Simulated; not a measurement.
# Worked calculation: image-sensor pixel with a pinned photodiode, signal and noise

A small program, `OMP_NUM_THREADS=1 python calculate.py 2630107 2630108 out.jsonl`; Intel Xeon 2.30GHz, shared host, one thread, about 0.01 s. Printed values are rounded.

A buried n layer between a heavily doped p+ surface layer and a p layer is emptied into a floating diffusion, read through a source follower with correlated double sampling (reset noise cancelled). One-dimensional abrupt junctions; no blooming, lag or crosstalk.

Values chosen for this exercise; material values close to those of silicon: temperature T = 273 K; band gap Eg = 1.11 eV; relative permittivity of the semiconductor eps_r = 11.5; conduction-band density of states at T Nc = 2.41e19 cm^-3; valence-band density of states at T Nv = 2.31e19 cm^-3; photodiode area A = 22 um^2; doping of the buried n layer Nn = 1.1e17 cm^-3; thickness of that layer a = 210 nm; doping of the p layer below Np = 1.1e16 cm^-3; built-in voltage Vb = 0.8 V; floating-diffusion capacitance Cf = 2.3 fF; usable swing of the floating diffusion dV = 0.9 V; source-follower gain As = 0.95; read noise at the output vn = 110 uV; absorption coefficient (light near 750 nm) al = 0.129 1/um; optical loss before the silicon Rf = 0.15; dead layer x1 = 0.15 um; depth of collection x2 = 3 um; generation lifetime tg = 0.016 s; depleted depth Wd = 1.5 um; diffusion dark flux per ni^2 Jd = 1.4e7 x 1e-20 cm^4/s; gain non-uniformity pr = 0.8 %; exposure ti = 1 ms; photons on the photodiode per exposure Ph = 400.

Constants: q = 1.602176634e-19 C, kB = 1.380649e-23 J/K, Vt = kB T/q, eps0 = 8.8541878128e-14 F/cm where lengths are in cm. Results are converted to the units shown.

## Pinning voltage and diode capacity

With k = 1 + Nn/Np, the two depletion regions meet at depth x = a sqrt(k)/(1 + sqrt(k)) from the p+ side; pinning voltage Vp = q Nn x^2/(2 eps0 eps_r) - Vb. Electrons in the diode at zero bias: Nn A [a - x0 (1 + 1/sqrt(k))], x0 = sqrt(2 eps0 eps_r Vb/(q Nn)).

k = 11
x = 161.351 nm
Vp = 1.45304 V
diode capacity = 2.05373e5 electrons

## Full well, conversion gain and read noise

Floating-diffusion limit Cf dV/q; full well FW is the smaller of the two; conversion gain CG = q As/Cf; read noise in electrons vn/CG. Reset noise sqrt(kB T Cf)/q is listed for comparison.

floating-diffusion limit = 12919.9 electrons
FW = 12919.9 electrons
CG = 66.1769 uV/electron
read noise = 1.66221 electrons
reset noise = 18.3771 electrons

The floating diffusion limits the full well. Without double sampling the reset noise would be 11.1 times the read noise.

## Quantum efficiency and dark current

QE = (1 - Rf)[exp(-al x1) - exp(-al x2)]. ni = sqrt(Nc Nv) exp(-Eg/(2 Vt)), Eg in volts; dark rates ni Wd A/tg (generation) and Jd ni^2 A (diffusion).

QE = 0.256483
ni = 1.34002e9 cm^-3
generation rate = 2.76379 electrons/s
diffusion rate = 0.0553062 electrons/s

Of the light that enters, 1.9 % is lost in the dead layer and 68 % passes the collecting depth.

## Noise budget

Signal S = QE Ph; variance = S + dark rate x ti + (read noise)^2 + (pr S)^2; SNR = 20 log10(S/noise); dynamic range 20 log10(FW/noise at S = 0).

S = 102.593 electrons
variances (electrons^2): photon shot 102.593, dark shot 0.00281910, read 2.76295, non-uniformity 0.673624
noise = 10.2972 electrons
SNR = 19.9680 dB
dynamic range = 77.8070 dB

The largest part, 96.8 % of the variance, is photon shot noise.
